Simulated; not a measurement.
# Changing the anneal (peak) temperature T

Model: transient enhanced diffusion after implantation: plus-n interstitials, dissolving clusters and loss to the surface. Computed by a small Python program. Command: `OMP_NUM_THREADS=1 python calculate.py 3011839 3011840 out.jsonl ted sweep`. One thread of a shared host (Intel(R) Xeon(R) Processor @ 2.30GHz), about 0.01 s of CPU time with the checks.

The implant leaves n Q interstitials in clusters at depth R_p. While clusters last they hold the free interstitials at a supersaturation S = C_I/C_I*; interstitials drain to the surface, and the part f_I of the dopant diffusion that uses interstitials speeds up in proportion to S.

Inputs (values chosen for the exercise, modelled on phosphorus in silicon):
```
quantity,value,unit
dopant prefactor D0,4.56,cm^2/s
dopant activation energy E,3.66,eV
interstitial share f_I of the diffusion,1,-
prefactor of D_I C_I*,2.1e+26,1/(cm s)
activation energy of D_I C_I*,4.91,eV
prefactor S0 of the supersaturation,4e-05,-
energy E_S of the supersaturation,1.72,eV
implant dose Q,2.3e+14,1/cm^2
interstitials kept per ion n,1.2,-
depth of the damage R_p,110,nm
surface recombination length L_s,1.3,nm
starting width of the dopant profile sigma_0,7.8,nm
hold time t,36,s
```

Anneal: isothermal.

Constants: k_B = 8.617333262e-05 eV/K.

Method:
- D* = D0 exp(-E/(k_B T)); D_I C_I* = P0 exp(-E_I/(k_B T)); S = 1 + S0 exp(E_S/(k_B T)); flux to the surface J = D_I C_I* (S - 1)/(R_p + L_s); D/D* = f_I S + (1 - f_I)/S, taking vacancies as depleted to 1/S. 1 nm = 1e-7 cm.
- Temperatures in kelvin are T(C) + 273.15.
- Isothermal: T is constant for the time t. Integrate dN/dt = -J while N > 0 from N = n Q, and d(Dt)/dt = D* (D/D*) while N > 0, D* afterwards; sigma^2 = sigma_0^2 + 2 (Dt).

One run for each value:
```
anneal (peak) temperature T (C),budget (Dt) with the transient (cm^2),budget without it (cm^2),final width sigma (nm),share of interstitials left
700,5.8940e-13,1.8228e-17,13.369,0.99703
750,1.8256e-12,1.5383e-16,20.639,0.98094
800,5.0898e-12,1.0641e-15,32.845,0.89716
850,1.2954e-11,6.1970e-15,51.494,0.52240
900,1.5665e-11,3.1056e-14,56.514,0.00000
950,9.5674e-12,1.3642e-13,44.433,0.00000
1000,6.4530e-12,5.3348e-13,36.762,0.00000
1050,5.7306e-12,1.8819e-12,34.741,0.00000
1100,8.6384e-12,6.0565e-12,42.291,0.00000
```

Describe and explain the trends.

Over the rows, budget (Dt) with the transient (cm^2) lies between 5.89e-13 and 1.57e-11 without a single trend; budget without it (cm^2) rises from 1.82e-17 to 6.06e-12; final width sigma (nm) lies between 13.4 and 56.5 without a single trend. The ratio of the budgets falls from 32300 to 1.43. The budget passes a maximum: below it the clusters outlast the anneal, above it they are gone sooner and at a higher T, where each interstitial moves the dopant less (E is below E_I); at the highest T the equilibrium part takes over and the budget can rise again.

Caution (all rows): at doses this high heavy ions amorphise the silicon, boron forms immobile clusters with interstitials, and loops may form; each changes the number of interstitials released. Caution (all rows): a constant S is a simplification: real clusters ripen, so S falls during the anneal; extrinsic diffusion, dopant clustering and the effect of the surface on the dopant profile are ignored.

Extremes, crossings and ranges named in words are read from the listed rows.
